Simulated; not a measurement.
Image-sensor pixel with a pinned photodiode, signal and noise: effect of the temperature.

A buried n layer between a heavily doped p+ surface layer and a p layer is emptied into a floating diffusion, read through a source follower with correlated double sampling (reset noise cancelled). One-dimensional abrupt junctions; no blooming, lag or crosstalk.

Nc and Nv are given at 313 K and scale as (T/313 K)^1.5; all else is fixed. With k = 1 + Nn/Np, the two depletion regions meet at depth x = a sqrt(k)/(1 + sqrt(k)) from the p+ side; pinning voltage Vp = q Nn x^2/(2 eps0 eps_r) - Vb. Electrons in the diode at zero bias: Nn A [a - x0 (1 + 1/sqrt(k))], x0 = sqrt(2 eps0 eps_r Vb/(q Nn)). Floating-diffusion limit Cf dV/q; full well FW is the smaller of the two; conversion gain CG = q As/Cf; read noise in electrons vn/CG. QE = (1 - Rf)[exp(-al x1) - exp(-al x2)]. ni = sqrt(Nc Nv) exp(-Eg/(2 Vt)), Eg in volts; dark rates ni Wd A/tg (generation) and Jd ni^2 A (diffusion). Signal S = QE Ph; variance = S + dark rate x ti + (vn/CG)^2 + (pr S)^2; SNR = 20 log10(S/noise); dynamic range 20 log10(FW/noise at S = 0).

Inputs (values chosen for the exercise); material values close to those of silicon: band gap Eg = 1.13 eV; relative permittivity of the semiconductor eps_r = 11.8; conduction-band density of states at the reference temperature Nc = 2.96e19 cm^-3; valence-band density of states at the reference temperature Nv = 2.88e19 cm^-3; photodiode area A = 6.2 um^2; doping of the buried n layer Nn = 1.2e17 cm^-3; thickness of that layer a = 160 nm; doping of the p layer below Np = 1.7e16 cm^-3; built-in voltage Vb = 0.8 V; floating-diffusion capacitance Cf = 0.98 fF; usable swing of the floating diffusion dV = 0.7 V; source-follower gain As = 0.89; read noise at the output vn = 150 uV; absorption coefficient (light near 500 nm) al = 1.07 1/um; optical loss before the silicon Rf = 0.12; dead layer x1 = 0.08 um; depth of collection x2 = 4 um; generation lifetime tg = 0.0045 s; depleted depth Wd = 1.1 um; diffusion dark flux per ni^2 Jd = 2.9e6 x 1e-20 cm^4/s; gain non-uniformity pr = 1.4 %; exposure ti = 100 ms; photons on the photodiode per exposure Ph = 900.

Constants: q = 1.602176634e-19 C, kB = 1.380649e-23 J/K, Vt = kB T/q, eps0 = 8.8541878128e-14 F/cm where lengths are in cm. Results are converted to the units shown.

The same in every row: Vp (V) = 0.4881; FW (electrons) = 4282; read noise (electrons) = 1.031; QE = 0.7956.

Result of one run:

| dark rate (electrons/s) | SNR (dB) | dynamic range (dB) |
|---|---|---|
| 885.6 | 27.53 | 53.11 |

Which temperature T gave this result: 283, 313, 328, 343 or 358 K?

T = 358 K.

The whole series:

| T (K) | dark rate (electrons/s) | SNR (dB) | dynamic range (dB) |
|---|---|---|---|
| 253 | 0.1789 | 27.97 | 72.30 |
| 268 | 0.8321 | 27.97 | 72.04 |
| 283 | 3.309 | 27.97 | 71.19 |
| 298 | 11.55 | 27.97 | 69.17 |
| 313 | 36.34 | 27.95 | 65.91 |
| 328 | 106.5 | 27.92 | 61.94 |
| 343 | 303.7 | 27.82 | 57.66 |
| 358 | 885.6 | 27.53 | 53.11 |

As T goes from 253 to 358 K, the SNR falls from 28.0 to 27.5 dB and the dynamic range falls from 72.3 to 53.1 dB. The dark rate rises from 0.179 to 886 electrons/s; it doubles every 6.8 K between the first two rows and every 9.7 K between the last two.

A small program, about 0.01 s, one thread, Intel Xeon 2.30GHz (shared host): `OMP_NUM_THREADS=1 python calculate.py 2630117 2630118 out.jsonl`
